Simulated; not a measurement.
p-channel MOS with a buried SiGe layer: buried and surface channels: two steps of the calculation.

Gate, insulator, undoped silicon cap (tc), undoped SiGe layer (tw), n-type body with full ionisation. One permittivity for all semiconductor layers. u is the upward band bending at the top of the SiGe layer, where the buried holes p2 sit as a sheet; the surface holes p1 sit at the insulator. Each sheet is one two-dimensional band: p = D Vt ln(1 + exp(eta)), D = m m0 q/(pi hbar^2). E0 = Eg - Vt ln(Nc/Nd) is the height of the Fermi level above the valence edge in the neutral body. Cox = eps0 eox/tox.

Inputs (values chosen for the exercise); band and dielectric values close to those of silicon:
```
symbol,value,unit,meaning
T,300,K,temperature
Eg,1.13,eV,band gap
eps_r,11.7,,relative permittivity
Nc,2.79e19,cm^-3,conduction-band density of states at T
eox,3.9,,relative permittivity of the gate insulator (close to silicon dioxide)
tox,1.2,nm,insulator thickness
Nd,9.6e16,cm^-3,donor density of the body below the channel
Vfb,0.46,V,flat-band voltage
x,0.44,,germanium fraction of the buried layer
kv,0.75,eV,valence-band offset per unit of x
tc,4.4,nm,silicon cap thickness
tw,8.3,nm,thickness of the SiGe layer
m1,0.48,m0,density-of-states mass of holes at the surface
m2,0.23,m0,density-of-states mass of holes in the SiGe
u1,100,cm^2/(V s),hole mobility at the surface
u2,180,cm^2/(V s),hole mobility in the SiGe
Eq,0.04,eV,"quantisation energy, taken equal in both channels"
Vg,-1.06,V,gate voltage
```

Constants: q = 1.602176634e-19 C, kB = 1.380649e-23 J/K, hbar = 1.054571817e-34 J s, m0 = 9.1093837015e-31 kg, Vt = kB T/q, eps0 = 8.8541878128e-14 F/cm where lengths are in cm. Results are converted to the units shown.

Task 1. New u. Depletion below the SiGe: u - Vt = q Nd W^2/(2 eps0 eps_r) + q Nd W tw/(eps0 eps_r); N_dep = Nd W; eta2 = (u + kv x - Eq - E0)/Vt; us = u + q (N_dep + p2) tc/(eps0 eps_r); eta1 = (us - Eq - E0)/Vt; Vg = Vfb - us - q (N_dep + p1 + p2)/Cox. Newton step u(new) = u - (Vg(u) - Vg)/s, s = dVg/du by central differences over 1e-6 V.

u after iteration 1 = 0.72976134 V

Give: W; N_dep; p2; us; p1; Vg(u); s; u after iteration 2.

Result 1.

W = 89.429 nm
N_dep = 8.5851e11 cm^-2
p2 = 4.0404e12 cm^-2
us = 1.0631 V
p1 = 8.9820e12 cm^-2
Vg(u) = -1.3760 V
s = -68.511
u after iteration 2 = 0.72515 V

Task 2. Hole sheets and mean mobility. Share p2/(p1 + p2); mean mobility (u1 p1 + u2 p2)/(p1 + p2); field in the cap q (N_dep + p2)/(eps0 eps_r).

converged u = 0.72441657 V

Wanted: p2; p1; share in the SiGe; mean mobility; field in the cap; drop across the cap.

Result 2.

p2 = 3.6366e12 cm^-2
p1 = 4.3080e12 cm^-2
share in the SiGe = 45.774 %
mean mobility = 136.62 cm^2/(V s)
field in the cap = 0.69466 MV/cm
drop across the cap = 0.30565 V

The drop across the cap is 0.926 of the offset kv x = 0.330 eV, so the surface is the shallower well for holes.

Range of the model: Fixed quantisation energies and sheet charges are rough: real levels rise with the field, and thin caps let the two channels merge.

Numbers from a small program (`OMP_NUM_THREADS=1 python calculate.py 2042066 2042067 out.jsonl`; about 0.03 s on one thread of a shared Intel Xeon 2.30GHz).
